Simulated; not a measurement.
From one set of inputs to another, one input at a time: heavy doping: band filling, gap narrowing, band tails and the effective intrinsic density. Computed by a small Python program. Command: `OMP_NUM_THREADS=1 python calculate.py 3030831 3030832 out.jsonl gapnarrow ladder`. One thread of a shared host (Intel(R) Xeon(R) Processor @ 2.30GHz), about 0.05 s of CPU time with the checks.

An n-type crystal above its Mott density, with all dopants ionised: n = N_D - N_A, ionised centres N_I = N_D + N_A. Valleys are taken as spherical with mass m_e.

The inputs printed are set A. Inputs not listed in the table keep their values of set A, so the rows need not describe a real material.

Inputs (values chosen for the exercise, modelled on ZnSe): gap E_g = 2.68 eV; electron mass m_e = 0.149 m_0; valleys M_c = 1; hole mass m_h = 0.775 m_0; dielectric constant eps = 9.26; donor density N_D = 2.5e+19 cm^-3; compensation ratio N_A/N_D = 0.3; temperature T = 150 K.

Conduction band: non-parabolic (Kane).

Constants: a_0 = 0.529177210903 angstrom; Ry = 13.605693123 eV; k_B = 8.617333262e-05 eV/K; hbar^2/(2 m_0) = 3.80998212 eV angstrom^2; e = 1.602176634e-19 C; eps_0 = 8.8541878128e-12 F/m; e^2/(4 pi eps_0) = 14.39964548 eV angstrom.

Method:
- n = N_D (1 - ratio); Ry* = Ry m_e/eps^2, a* = a_0 eps/m_e; r_s = (3/(4 pi n))^(1/3)/a*; k_F = (3 pi^2 n/M_c)^(1/3); Mott density (0.26/a*)^3.
- n = M_c (1/(2 pi^2)) (m_e/(hbar^2/2m_0))^(3/2) int sqrt(E (1 + aE)) (1 + 2 aE) f dE with a = (1 - m_e)^2/E_g, f = 1/(1 + exp((E - E_F)/k_B T)); trapezoid rule in t = sqrt(E/k_B T), step 0.02 up to 12; E_F by bisection from the band edge.
- At T = 0, E_F (1 + a E_F) = (hbar^2/2m_0) k_F^2/m_e; dn/dE_F uses f (1 - f)/k_B T in place of f.
- Screening: q^2 = (e/(eps eps_0)) dn/dE_F. Exchange lowers the conduction band by (1/pi) k_F e^2/(4 pi eps_0 eps) (T = 0 Hartree-Fock at k_F, taken as a rigid shift). Screening raises the valence band by (q/2) e^2/(4 pi eps_0 eps) (static Coulomb hole). The narrowing is the sum; electron correlation and carrier-ion shifts are left out. Root-mean-square potential of randomly placed ions: V_rms = (e^2/(4 pi eps_0 eps)) sqrt(2 pi N_I/q).
- Absorption edge of a direct gap, from the valence band at k_F (T = 0 value) to the Fermi level: E_g - narrowing + E_F + (hbar^2/2m_0) k_F^2/m_h, k_F = (3 pi^2 n)^(1/3); the shift is the edge less E_g. n p/n_i^2 = exp(narrowing/k_B T) x (n/N) exp(-E_F/k_B T), N being the limit of n exp(-E_F/k_B T) far below the edge (taken at E_F = -12 k_B T); apparent narrowing = k_B T ln(n p/n_i^2).

Each row keeps all changes above it:
```
input moved                   from       to  gap narrowing (meV)  screening length 1/q (angstrom)  apparent narrowing (meV)
set A                            -        -               84.800                           17.261                    -26.82
electron mass m_e (m_0)      0.149   0.0822               74.602                           22.314                   -142.89
donor density N_D (cm^-3)  2.5e+19  2.7e+18               41.197                           34.923                      5.45
gap E_g (eV)                  2.68     1.38               41.579                           34.333                      7.09
hole mass m_h (m_0)          0.775    0.736               41.579                           34.333                      7.09
temperature T (K)              150       77               41.920                           33.824                     -1.48
dielectric constant eps       9.26     8.23               48.737                           31.887                      5.33
```

Which inputs carry the difference?

gap narrowing goes from 84.8 to 48.7, a factor 0.575 in all. The largest single move comes from donor density N_D (a factor 0.552), and dielectric constant eps works against it (a factor 1.16). Screening length 1/q goes from 17.3 to 31.9, a factor 1.85 in all. The largest single move comes from donor density N_D (a factor 1.57), and dielectric constant eps works against it (a factor 0.943). Apparent narrowing goes from -26.8 to 5.33, +32.2 in all. The largest single move comes from donor density N_D (+148), and electron mass m_e works against it (-116). The single moves hold for this order of the switches; the total does not depend on the order.

Caution (all rows): the screening length is well below a*, where static Thomas-Fermi screening overstates the Coulomb hole.

Extremes, crossings and ranges named in words are read from the listed rows.
